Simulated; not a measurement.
Inside a calculation. Model: speciation in dilute and buffered hydrofluoric acid, oxide etch rate and bath loading. Computed by a small Python program that keeps every step. Command: `OMP_NUM_THREADS=1 python calculate.py 3120013 3120014 out.jsonl hfetch walk`. One thread of a shared host (Intel(R) Xeon(R) Processor @ 2.30GHz), about 0.01 s of CPU time with the checks. Intermediate numbers are printed to about 6 digits and carried at full precision; extremes and crossings named in words are read from the listed rows.

Concentrations stand for activities, NH4+ and Cl- are spectators, and water ionisation is neglected. H, F and HF2 denote the ions H+, F- and HF2-. The base temperature is 298 K.

Inputs (values chosen for the exercise, of the order of those for thermal oxide at room temperature):

| quantity | value | unit |
|---|---|---|
| HF added | 0.67 | mol/L |
| NH4F added | 0.38 | mol/L |
| HCl added | 0 | mol/L |
| K1 = [H][F]/[HF] | 0.000705 | mol/L |
| K2 = [HF2]/([HF][F]) | 4.13 | L/mol |
| K3 = [H2F2]/[HF]^2 | 0 | L/mol |
| rate constant of neutral HF k_a | 15 | nm L/(min mol) |
| rate constant of HF2 k_b | 56 | nm L/(min mol) |
| activation energy | 0.45 | eV |
| temperature error | 1.8 | K |
| oxide removed per wafer | 140 | nm |
| wafer diameter | 30 | cm |
| bath volume | 20 | L |
| wafers processed | 100 | - |

Constants: k_B = 8.617333262e-05 eV/K.

## One trial

Fluoride balance: [HF] + [F] + 2 [HF2] + 2 [H2F2] = HF added + NH4F added. Acid balance: [H] + [HF] + [HF2] + 2 [H2F2] = HF added + HCl added. For a trial [H], [HF] = [H][F]/K1, and the fluoride balance is a quadratic in [F]. Take pH = 3. The residual is the left side of the acid balance less the right.

[F] = 0.213447 mol/L

[HF] = 0.302762 mol/L

[HF2] = 0.266896 mol/L

[H2F2] = 0 mol/L

residual = -0.0993426 mol/L

The residual is negative, so the pH lies below 3.

## Bisection in pH

Ten halvings of the interval from -1 to 7; a positive residual moves the lower end up.

Steps:

| step | low | high | trial pH | residual (mol/L) |
|---|---|---|---|---|
| 1 | -1.00000 | 7.000000 | 3.00000 | -9.93426e-02 |
| 2 | -1.00000 | 3.000000 | 1.00000 | 4.44717e-01 |
| 3 | 1.00000 | 3.000000 | 2.00000 | 1.94088e-01 |
| 4 | 2.00000 | 3.000000 | 2.50000 | 4.96458e-02 |
| 5 | 2.50000 | 3.000000 | 2.75000 | -2.49724e-02 |
| 6 | 2.50000 | 2.750000 | 2.62500 | 1.23493e-02 |
| 7 | 2.62500 | 2.750000 | 2.68750 | -6.31662e-03 |
| 8 | 2.62500 | 2.687500 | 2.65625 | 3.01590e-03 |
| 9 | 2.65625 | 2.687500 | 2.67188 | -1.65058e-03 |
| 10 | 2.65625 | 2.671875 | 2.66406 | 6.82619e-04 |

## Equilibrium

The root is refined to 1e-13 in pH = -log10 [H].

pH = 2.66635

[F] = 0.138806 mol/L

[HF] = 0.424494 mol/L

[HF2] = 0.243350 mol/L

[H2F2] = 0 mol/L

The largest share of the fluorine, 46 %, is in HF2-. Caution: at ionic strengths above about 0.5 mol/L activities differ much from concentrations, so pH and rates are only indicative.

## Etch rate

Rate = k_a ([HF] + 2 [H2F2]) + k_b [HF2], an empirical two-term form. Time = oxide/rate; a temperature error changes the rate by exp((E_a/k_B)(1/298 - 1/(298 + error))) - 1.

etch rate = 19.9950 nm/min

share of HF2 in the rate = 68.1550 %

etch time = 420.105 s

rate change from the temperature error = 11.0946 %

## Trading HF for NH4F at fixed fluoride

Total fluoride is held at HF + NH4F added, without HCl; x is the share added as HF.

Against x:

| x | pH | [F] (mol/L) | [HF] (mol/L) | [HF2] (mol/L) | rate (nm/min) |
|---|---|---|---|---|---|
| 0.05 | 5.10632 | 0.955627 | 0.010611 | 0.041881 | 2.5045 |
| 0.15 | 4.46492 | 0.772641 | 0.037572 | 0.119893 | 7.2776 |
| 0.30 | 3.86805 | 0.520269 | 0.099998 | 0.214867 | 13.5325 |
| 0.40 | 3.50966 | 0.375224 | 0.164606 | 0.255085 | 16.7539 |
| 0.50 | 3.15419 | 0.256167 | 0.254765 | 0.269534 | 18.9154 |
| 0.60 | 2.80039 | 0.165993 | 0.372826 | 0.255591 | 19.9055 |
| 0.75 | 2.27020 | 0.077755 | 0.592019 | 0.190113 | 19.5266 |
| 0.90 | 1.68771 | 0.028418 | 0.827368 | 0.097107 | 17.8485 |
| 1.00 | 1.24209 | 0.011660 | 0.947124 | 0.045608 | 16.7609 |

[HF2] is largest at x = 0.5 and the rate at x = 0.6 among these rows; HF2 needs both HF and F. At its best the mixture etches 1.19 times as fast as HF alone.

## Bath loading

Loading: SiO2 + 6 HF -> 2 H + SiF6(2-) + 2 H2O. With y mol/L of oxide dissolved, 6 y of fluoride is bound and 4 y of acid is used up: the balances use fluoride - 6 y and acid - 4 y. y = wafers x area x thickness x 0.03745 mol/cm^3/volume, one face of each wafer.

oxide dissolved y = 1.85303 mmol/L

pH after loading = 2.66911

rate after loading = 19.7515 nm/min

change of the rate = -1.21794 %

Checks made by the program: charge balance [H] + [NH4] = [F] + [HF2] + [Cl] (relative difference below 1e-10).
